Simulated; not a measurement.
# p-channel MOS with a buried SiGe layer: buried and surface channels, step by step

Computed by a small program: `OMP_NUM_THREADS=1 python calculate.py 2042045 2042046 out.jsonl`, one thread of a shared Intel Xeon 2.30GHz, about 0.02 s for the whole run. Printed values are rounded.

Gate, insulator, undoped silicon cap (tc), undoped SiGe layer (tw), n-type body with full ionisation. One permittivity for all semiconductor layers. u is the upward band bending at the top of the SiGe layer, where the buried holes p2 sit as a sheet; the surface holes p1 sit at the insulator. Each sheet is one two-dimensional band: p = D Vt ln(1 + exp(eta)), D = m m0 q/(pi hbar^2). E0 = Eg - Vt ln(Nc/Nd) is the height of the Fermi level above the valence edge in the neutral body. Cox = eps0 eox/tox.

Parameters, values chosen for the exercise; band and dielectric values close to those of silicon: temperature T = 250 K; band gap Eg = 1.14 eV; relative permittivity eps_r = 11.8; conduction-band density of states at T Nc = 2.18e19 cm^-3; relative permittivity of the gate insulator (close to silicon dioxide) eox = 3.9; insulator thickness tox = 3.9 nm; donor density of the body below the channel Nd = 9.2e17 cm^-3; flat-band voltage Vfb = 0.28 V; germanium fraction of the buried layer x = 0.17; valence-band offset per unit of x kv = 0.72 eV; silicon cap thickness tc = 2.7 nm; thickness of the SiGe layer tw = 3.8 nm; density-of-states mass of holes at the surface m1 = 0.47 m0; density-of-states mass of holes in the SiGe m2 = 0.38 m0; hole mobility at the surface u1 = 100 cm^2/(V s); hole mobility in the SiGe u2 = 150 cm^2/(V s); quantisation energy, taken equal in both channels Eq = 0.05 eV; gate voltage Vg = -1.91 V.

Constants: q = 1.602176634e-19 C, kB = 1.380649e-23 J/K, hbar = 1.054571817e-34 J s, m0 = 9.1093837015e-31 kg, Vt = kB T/q, eps0 = 8.8541878128e-14 F/cm where lengths are in cm. Results are converted to the units shown.

Range of the model: Fixed quantisation energies and sheet charges are rough: real levels rise with the field, and thin caps let the two channels merge.

## Starting value

u = 1.02 V.

u at the start = 1.02 V

## Iteration 1: new u

Depletion below the SiGe: u - Vt = q Nd W^2/(2 eps0 eps_r) + q Nd W tw/(eps0 eps_r); N_dep = Nd W; eta2 = (u + kv x - Eq - E0)/Vt; us = u + q (N_dep + p2) tc/(eps0 eps_r); eta1 = (us - Eq - E0)/Vt; Vg = Vfb - us - q (N_dep + p1 + p2)/Cox. Newton step u(new) = u - (Vg(u) - Vg)/s, s = dVg/du by central differences over 1e-6 V.

W = 34.0138 nm
N_dep = 3.12927e12 cm^-2
p2 = 4.38116e12 cm^-2
us = 1.33096 V
p1 = 4.10641e13 cm^-2
Vg(u) = -9.84059 V
s = -233.578
u after iteration 1 = 0.986047 V

## Iteration 2: new u

As before.

W = 33.3719 nm
N_dep = 3.07021e12 cm^-2
p2 = 1.47175e12 cm^-2
us = 1.17410 V
p1 = 1.06249e13 cm^-2
Vg(u) = -3.63856 V
s = -123.788
u after iteration 2 = 0.972083 V

## Course of the iteration

Stop when the step is below 1e-10 V, or after 40 iterations.

Course of the iteration:

| iteration | u before the step (V) | step (V) |
|---|---|---|
| 1 | 1.02 | -0.0340 |
| 2 | 0.986047 | -0.0140 |
| 3 | 0.972083 | -6.25e-3 |
| 4 | 0.965838 | -1.60e-3 |
| 5 | 0.964236 | -9.38e-5 |
| 6 | 0.964143 | -3.03e-7 |
| 7 | 0.964142 | -3.16e-12 |

Converged in 7 iterations.

## Hole sheets and mean mobility

converged u = 0.964142 V

Depletion below the SiGe: u - Vt = q Nd W^2/(2 eps0 eps_r) + q Nd W tw/(eps0 eps_r); N_dep = Nd W; eta2 = (u + kv x - Eq - E0)/Vt; us = u + q (N_dep + p2) tc/(eps0 eps_r); eta1 = (us - Eq - E0)/Vt; Vg = Vfb - us - q (N_dep + p1 + p2)/Cox. Share p2/(p1 + p2); mean mobility (u1 p1 + u2 p2)/(p1 + p2); field in the cap q (N_dep + p2)/(eps0 eps_r).

p2 = 6.07957e11 cm^-2
p1 = 2.30222e12 cm^-2
share in the SiGe = 20.8907 %
mean mobility = 110.445 cm^2/(V s)
field in the cap = 0.558116 MV/cm
drop across the cap = 0.150691 V

The drop across the cap is 1.23 of the offset kv x = 0.122 eV, so the surface is the deeper well for holes.
